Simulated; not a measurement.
Worked calculation: thermodynamics of metal silicides: hull, first phase, silicon consumed, nucleation and stability against SiO2. Computed by a small Python program that keeps every step. Command: `OMP_NUM_THREADS=1 python calculate.py 3008671 3008672 out.jsonl silphase walk`. One thread of a shared host (Intel(R) Xeon(R) Processor @ 2.30GHz), about 0.01 s of CPU time with the checks. Intermediate numbers are printed to about 6 digits and carried at full precision; extremes and crossings named in words are read from the listed rows.

Entropies of formation of the solids are neglected, so heats stand for free energies. Si fractions: M5Si3 0.3750, MSi 0.5000, MSi2 0.6667.

Inputs (values chosen for the exercise, for a model metal): heat of formation of M5Si3 = -79.1 kJ/mol atoms; heat of formation of MSi = -70 kJ/mol atoms; heat of formation of MSi2 = -51.4 kJ/mol atoms; molar volume of M = 10.64 cm^3/mol; molar volume of Si = 12.06 cm^3/mol; Si fraction x_e at the lowest liquidus = 0.36; metal thickness t = 12 nm; silicon available t_Si = 48 nm; change of interface energy gamma = 0.33 J/m^2; temperature T = 950 K; dG of SiO2 at 900 K per mole of O2 = -750 kJ/mol; dG of the oxide of M at 900 K per mole of O2 = -783 kJ/mol.

Phases: M5Si3, MSi, MSi2.

volumes of the three phases per mole of M (cm^3/mol): [14.7, 17.9, 25.9]

resistivities of the three phases (microohm cm): [46, 30, 17]

Constants: e = 1.602176634e-19 C; k_B = 8.617333262e-05 eV/K.

## Which phases are stable

A phase is stable if it lies below every straight line between a phase on its left and one on its right (M and Si at zero). Distance = its heat less the lowest such line, negative for a stable phase.

distance to the lowest tie line (kJ/mol atoms): M5Si3 -26.6000, MSi -2.7714, MSi2 -4.7333

All three are stable.

## First phase

Effective heat of formation: at the interface the mixture has the Si fraction x_e; the limiting element scales the heat, H_eff = H x_e/x if x_e < x, H (1 - x_e)/(1 - x) otherwise. The rule names the most negative as the first phase; its restriction to congruently melting phases is left out here.

H_eff (kJ/mol atoms): M5Si3 -75.936, MSi -50.400, MSi2 -27.756

most negative H_eff = -75.936 kJ/mol atoms

The rule picks M5Si3, ahead of MSi by 25.5 kJ/mol. The rule is empirical and ignores nucleation barriers.

## Thickness, silicon consumed, volume change, sheet resistance

Per phase M_a Si_b, for ample silicon (not limited to t_Si): silicide thickness = t V/V_M; silicon consumed = t (b/a) V_Si/V_M; net volume change = V/(V_M + (b/a) V_Si) - 1; the top surface lies (silicide thickness - silicon consumed) above the old interface; sheet resistance = resistivity/thickness.

Films:
```
phase  thickness (nm)  Si consumed (nm)  volume change (%)  top above old interface (nm)  sheet resistance (ohm)
M5Si3         16.5789            8.1609           -17.7668                       8.41805                 27.7460
MSi           20.1880           13.6015           -21.1454                       6.58647                 14.8603
MSi2          29.2105           27.2030           -25.4891                       2.00752                  5.8198
```

silicon consumed by MSi = 13.6015 nm

sheet resistance of MSi = 14.8603 ohm

For a given sheet resistance the silicon consumed goes as resistivity x (b/a)/V: M5Si3 1.88, MSi 1.68, MSi2 1.31. It is least for MSi2, which matters on shallow junctions and thin silicon. All three reactions shrink the total volume.

## End state on a thin silicon layer

Overall Si fraction x0 = (t_Si/V_Si)/(t_Si/V_Si + t/V_M). In equilibrium the two stable phases that bracket x0 share the atoms by the lever rule.

overall Si fraction x0 = 0.779202

End state: MSi2 + Si

share of atoms in the Si-richer phase = 0.337605

## Nucleation of MSi2 from MSi and Si

Where free silicon remains, MSi + Si -> MSi2 gains dH = 3 H(MSi2) - 2 H(MSi) per mole of M; per volume dG = |dH|/V(MSi2); r* = 2 gamma/dG, W* = 16 pi gamma^3/(3 dG^2). For comparison the same with MSi forming from the elements, 2 |H(MSi)|/V(MSi).

dH of the reaction = -14.2 kJ/mol M

driving force = 0.548263 kJ/cm^3

critical radius = 1.20380 nm

barrier W* = 12.5027 eV

W*/(k_B T) = 152.724

barrier for MSi from the elements = 0.0614370 eV

The barrier is 200 times that of MSi from the elements, since little energy is left to gain: homogeneous nucleation is out of reach, and only sites that cut the interface energy (grain boundaries, triple junctions) can start it.

## Metal on SiO2

Per mole of O2: M + SiO2 -> oxide of M + (1/b) M_a Si_b has dG = G(oxide of M) - G(SiO2) + ((a + b)/b) H for each silicide; without silicide the last term is absent.

dG without silicide = -33 kJ/mol O2

dG with silicide (kJ/mol O2): M5Si3 -243.933, MSi -173.000, MSi2 -110.100

lowest dG = -243.933 kJ/mol O2

The metal reduces SiO2 even without forming a silicide.

## First phase against the interface composition

The formulas are those given above.

H_eff (kJ/mol atoms):
```
x_e      M5Si3    MSi     MSi2  first phase
0.10  -21.0933  -14.0   -7.710        M5Si3
0.20  -42.1867  -28.0  -15.420        M5Si3
0.30  -63.2800  -42.0  -23.130        M5Si3
0.36  -75.9360  -50.4  -27.756        M5Si3
0.42  -73.4048  -58.8  -32.382        M5Si3
0.48  -65.8112  -67.2  -37.008          MSi
0.54  -58.2176  -64.4  -41.634          MSi
0.60  -50.6240  -56.0  -46.260          MSi
0.66  -43.0304  -47.6  -50.886         MSi2
0.75  -31.6400  -35.0  -38.550         MSi2
```

Each phase is a triangle with its apex at its own composition. In order of x_e the first phase is M5Si3, then MSi, then MSi2. On either side of all three the ranking is that of H/x (Si-poor) or H/(1 - x) (Si-rich).

Checks made by the program: conservation of silicon atoms (relative difference below 1e-10).
